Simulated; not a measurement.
# Worked calculation: uniformly doped HEMT, charge control

A small program, `OMP_NUM_THREADS=1 python calculate.py 2180147 2180148 out.jsonl`; Intel Xeon 2.30GHz, shared host, one thread, about 0.01 s. Printed values are rounded.

A two-dimensional electron gas of density ns under a barrier. EF and the subbands are counted from the conduction-band edge of the channel at the interface. Two subbands of a triangular well with an infinite wall, parabolic band, no carriers in the barrier.

Values chosen for this exercise; material values close to those of AlGaAs on InGaAs: temperature T = 400 K; barrier thickness from gate to channel d = 31 nm; undoped spacer next to the channel ds = 7 nm; electron mass in the channel me = 0.0575 m0; relative permittivity of the channel ec = 13.3; relative permittivity of the barrier ebr = 12.2; barrier height of the gate phiB = 0.988 eV; conduction-band offset dEc = 0.321 eV; donor density of the doped part ND = 6.8e17 cm^-3; share of ns that counts in the confining field eta = 0.5; depletion charge of the buffer Nb = 8.1e10 cm^-2; gate voltage Vg = 0.63 V.

Constants: q = 1.602176634e-19 C, kB = 1.380649e-23 J/K, hbar = 1.054571817e-34 J s, m0 = 9.1093837015e-31 kg, Vt = kB T/q, eps0 = 8.8541878128e-14 F/cm where lengths are in cm, hbar^2/(2 m0) = 0.0380998212 eV nm^2. Results are converted to the units shown.

## Barrier and off voltage

Fully depleted barrier with eb = ebr: Vp = q ND (d - ds)^2/(2 eps0 eb); donors per area ND (d - ds); Voff = phiB - dEc - Vp.

Vp = 0.290471 V
donors per area = 1.632e12 cm^-2
eb = 12.2
Voff = 0.376529 V

## Starting value

ns = 3.3e11 cm^-2, about 0.6 of eps0 eb (Vg - Voff)/(q d).

ns at the start = 3.3e11 cm^-2

## Iteration 1: new ns

F = q (eta ns + Nb)/(eps0 ec) in eV/nm; E_k = a_k (C F^2/me)^(1/3), a_0 = 2.338107, a_1 = 4.087949, C = hbar^2/(2 m0); D = me m0 q/(pi hbar^2); ns = D Vt [ln(1 + exp((EF - E_0)/Vt)) + ln(1 + exp((EF - E_1)/Vt))], which gives EF = E_0 + Vt ln{2 s/[(1 + u) + sqrt((1 + u)^2 + 4 u s)]} with s = exp(ns/(D Vt)) - 1, u = exp((E_0 - E_1)/Vt). Newton: g = ns + Nb - eps0 eb (Vg - Voff - EF)/(q d), ns(new) = ns - g/(1 + (eps0 eb/(q d)) dEF/dns), the derivative by central differences over +/- 0.01 % of ns.

E_0 = 0.0456085 eV
E_1 = 0.0797420 eV
EF = 0.00717746 eV
dEF/dns = 0.193022 eV per 1e12 cm^-2
ns after iteration 1 = 4.17802e11 cm^-2

## Iteration 2: new ns

As before.

E_0 = 0.0508849 eV
E_1 = 0.0889673 eV
EF = 0.0228973 eV
dEF/dns = 0.166950 eV per 1e12 cm^-2
ns after iteration 2 = 4.19761e11 cm^-2

## Iteration 3: new ns

As before.

E_0 = 0.0509995 eV
E_1 = 0.0891676 eV
EF = 0.0232239 eV
dEF/dns = 0.166484 eV per 1e12 cm^-2
ns after iteration 3 = 4.19762e11 cm^-2

## Course of the iteration

Stop when the step is below 1e-10 of the value, or after 30 iterations.

Course of the iteration:
```
iteration,ns before the step (cm^-2),step (cm^-2)
1,3.3e11,8.78e10
2,4.17802e11,1.96e9
3,4.19761e11,7.30e5
4,4.19762e11,0.101
```

Converged in 4 iterations.

## Fermi level, second subband and capacitance

converged ns = 4.19762e11 cm^-2

F = q (eta ns + Nb)/(eps0 ec) in eV/nm; E_k = a_k (C F^2/me)^(1/3), a_0 = 2.338107, a_1 = 4.087949, C = hbar^2/(2 m0); D = me m0 q/(pi hbar^2); ns = D Vt [ln(1 + exp((EF - E_0)/Vt)) + ln(1 + exp((EF - E_1)/Vt))], which gives EF = E_0 + Vt ln{2 s/[(1 + u) + sqrt((1 + u)^2 + 4 u s)]} with s = exp(ns/(D Vt)) - 1, u = exp((E_0 - E_1)/Vt). Gate capacitance C = q dns/dVg = eps0 eb/(d + dd), dd = (eps0 eb/q) dEF/dns. dEF/dns by central differences over +/- 0.01 % of ns.

EF = 0.0232240 eV
share of the second subband = 27.1582 %
dd = 11.2246 nm
C = 0.255825 uF/cm^2

The rise of EF with ns acts as 11.2 nm of extra barrier, 36.2 % of d. EF is 0.072 of the band offset dEc.
